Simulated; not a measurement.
Worked calculation: sublimation growth of silicon carbide: vapour species, transport through an inert gas, growth rate and heat balance. Computed by a small Python program that keeps every step. Command: `OMP_NUM_THREADS=1 python calculate.py 3120666 3120667 out.jsonl pvt walk`. One thread of a shared host (Intel(R) Xeon(R) Processor @ 2.30GHz), about 0.01 s of CPU time with the checks. Intermediate numbers are printed to about 7 digits and carried at full precision; extremes and crossings named in words are read from the listed rows.

One-dimensional transport from source to seed; both surfaces are in equilibrium with SiC and carbon. Silicon is in excess in the vapour, so the carbon flux sets the growth. Molar volume of SiC 12.47 cm^3/mol; masses 28.09, 68.18 and 52.11 g/mol for Si, Si2C and SiC2.

Inputs (values chosen for the exercise, of the order of those over SiC in contact with graphite):

| quantity | value | unit |
|---|---|---|
| A(Si) | 12.81 | - |
| B(Si) | 27520 | K |
| A(Si2C) | 14.86 | - |
| B(Si2C) | 34210 | K |
| A(SiC2) | 15.09 | - |
| B(SiC2) | 34120 | K |
| seed temperature T | 2540 | K |
| source less seed temperature | 100 | K |
| gap L | 2.2 | cm |
| inert gas pressure p | 13000 | Pa |
| diffusivity at 273 K and 1e5 Pa | 0.11 | cm^2/s |
| temperature exponent of D | 1.84 | - |
| sticking coefficient alpha | 0.17 | - |
| thermal conductivity of the crystal | 0.21 | W/(cm K) |
| heat released per mole of SiC | 572 | kJ/mol |
| boule length | 1.6 | cm |

Constants: k_B = 1.380649e-23 J/K; u = 1.6605390666e-27 kg; N_A = 6.02214076e+23 1/mol.

## Vapour at seed and source

log10(p_i/Pa) = A_i - B_i/T. Si/C = (p_Si + 2 p_Si2C + p_SiC2)/(p_Si2C + 2 p_SiC2); the carbon carried is p_Si2C + 2 p_SiC2.

pressures at the seed (Pa): Si 94.48314, Si2C 24.63180, SiC2 45.38676

pressures at the source (Pa): Si 243.0847, Si2C 79.7382, SiC2 146.4730

Si/C in the vapour at the seed = 1.638863

total at the source = 469.2959 Pa

ratio of carbon carried, source over seed = 3.229351

Si is the main species at the seed.

## Transport and growth rate

D = D0 (T_m/273)^n (1e5/p) at the mean temperature T_m. Flux of species i: J_i = (p_source - p_seed)/(R_d + R_i), R_d = k_B T_m L/D, R_i = 2 sqrt(2 pi m_i k_B T_m)/alpha for the two surfaces. Growth rate = (J_Si2C + 2 J_SiC2) V_m/N_A. Excess silicon = (J_Si + 2 J_Si2C + J_SiC2)/(J_Si2C + 2 J_SiC2) - 1.

D = 53.13512 cm^2/s

R_d/R_i for SiC2 = 90.25608

fluxes (1/(cm^2 s)): Si 9.955903e+16, Si2C 3.675437e+16, SiC2 6.752780e+16

growth rate = 0.1280756 mm/h

excess silicon per SiC grown = 0.4003585

time for the boule at this rate = 124.9262 h

Diffusion through the gas limits the rate. These fluxes carry 0.40 silicon atoms per SiC beyond what growth needs; they must escape or react with the walls, and the source is left rich in carbon.

## Self-heating of the growth face

The heat of growth q = rate x heat/V_m must flow back through the boule and raises its face by q h/k. With the back of the boule held at T, the face sits at T + x where x = q(T + x, dT - x) h/k; other heat flows are left out.

heat of growth at the first rate = 0.1631900 W/cm^2

rise of the face x = 1.235142 K

rate with self-heating = 0.1272299 mm/h

loss of rate = 0.6602948 %

## Pressure as the throttle

The formulas are those given above.

Against the inert gas pressure:

| p (Pa) | D (cm^2/s) | R_d/R_i for SiC2 | rate (mm/h) |
|---|---|---|---|
| 10 | 6.907565e+04 | 6.942776e-02 | 1.065497e+01 |
| 30 | 2.302522e+04 | 2.082833e-01 | 9.455735e+00 |
| 100 | 6.907565e+03 | 6.942776e-01 | 6.784983e+00 |
| 300 | 2.302522e+03 | 2.082833e+00 | 3.756279e+00 |
| 1000 | 6.907565e+02 | 6.942776e+00 | 1.466373e+00 |
| 3000 | 2.302522e+02 | 2.082833e+01 | 5.348658e-01 |
| 10000 | 6.907565e+01 | 6.942776e+01 | 1.659362e-01 |
| 30000 | 2.302522e+01 | 2.082833e+02 | 5.585683e-02 |
| 80000 | 8.634456e+00 | 5.554220e+02 | 2.101098e-02 |

The exponent d ln(rate)/d ln p is -0.11 between the first rows and -1.00 between the last; R_d equals R_i at p = 140 Pa. At 8e4 Pa the rate is 0.014 of that at 1000 Pa, which is why a high pressure can hold growth back during heat-up. Rows with p below a few times 470 Pa, the vapour pressure of the source, are outside the dilute model.

Checks made by the program: small-dT limit of the rate against the derivative of the pressures (relative difference 6e-06).
